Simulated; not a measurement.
Changing the electrical oxide thickness t: thermal, flicker and telegraph noise of a field-effect transistor. Computed by a small Python program. Command: `OMP_NUM_THREADS=1 python calculate.py 3029766 3029767 out.jsonl noise sweep`. One thread of a shared host (Intel(R) Xeon(R) Processor @ 2.30GHz), about 0.01 s of CPU time with the checks.

Strong inversion, threshold roll-off and channel-length modulation left out; noise sources are uncorrelated and are given as one-sided spectral densities.

Inputs (values chosen for the exercise, modelled on a high-k silicon transistor): width W = 17 micrometre; length L = 250 nm; mobility mu = 200 cm^2/(V s); saturation velocity v_s = 0.88 1e7 cm/s; overdrive V_ov = 0.69 V; thermal noise factor gamma = 0.78; oxide trap density N_t = 2.5e+17 1/(eV cm^3); oxide barrier phi = 1.8 eV; oxide mass m_ox = 0.46 m_0; frequency f = 2000 Hz; temperature T = 300 K.

Operating region: saturation. Flicker model: number fluctuation.

Constants: eps_0 = 8.8541878128e-12 F/m; hbar = 1.054571817e-34 J s; m_0 = 9.1093837015e-31 kg; e = 1.602176634e-19 C; k_B = 8.617333262e-05 eV/K; k_B = 1.380649e-23 J/K.

Method:
- C_ox = 3.9 eps_0/t; V_c = 2 v_s L/mu; I = W C_ox v_s V_ov^2/(V_ov + V_c); g_m = W C_ox v_s V_ov (V_ov + 2 V_c)/(V_ov + V_c)^2; g_d0 = mu C_ox (W/L) V_ov.
- Tunnelling length lambda = hbar/(2 sqrt(2 m_ox phi)); flat-band noise S_Vfb = e^2 k_B T lambda N_t/(W L C_ox^2 f). S_I = g_m^2 S_Vfb.
- Thermal: S_I = 4 k_B T gamma g_d0; input-referred S_V = S_I/g_m^2; corner f_c where flicker equals thermal.
- Total input noise from 1 Hz to f_c: sqrt(S_V,thermal [f_c ln(f_c/1 Hz) + f_c - 1 Hz]).
- Active traps per decade of time constant: N_dec = N_t k_B T W L lambda ln(10); a single trap at the interface shifts the threshold by e/(W L C_ox) and the current by g_m times that; tunnelling depth for frequency f, z = lambda ln(1/(2 pi f tau_0)), tau_0 = 1e-10 s.

One run for each value; columns: (1) electrical oxide thickness t (nm); (2) S_Vfb (V^2/Hz); (3) corner frequency f_c (Hz); (4) input-referred thermal noise (nV/sqrt(Hz)); (5) threshold step of one trap (mV):
```
(1)         (2)        (3)    (4)      (5)
1.0   1.756e-15  3.957e+06  0.942  0.00109
1.4   3.441e-15  5.539e+06  1.115  0.00153
1.9   6.338e-15  7.518e+06  1.298  0.00207
2.7   1.280e-14  1.068e+07  1.548  0.00295
3.7   2.403e-14  1.464e+07  1.812  0.00404
5.2   4.747e-14  2.057e+07  2.148  0.00568
7.2   9.101e-14  2.849e+07  2.528  0.00786
10.0  1.756e-13  3.957e+07  2.979  0.01092
```

Describe the trends.

Over the rows, S_Vfb (V^2/Hz) rises from 1.76e-15 to 1.76e-13 (exponent d ln y / d ln x about 2.0 throughout); corner frequency f_c (Hz) rises from 3.96e6 to 3.96e7 (exponent d ln y / d ln x about 1.0 throughout); input-referred thermal noise (nV/sqrt(Hz)) rises from 0.942 to 2.98 (exponent d ln y / d ln x about 0.50 throughout).

Caution (rows 1.00, 1.40): the probed depth exceeds the electrical oxide thickness, so in a plain SiO2 film traps would exchange with the gate and the 1/f law flattens.
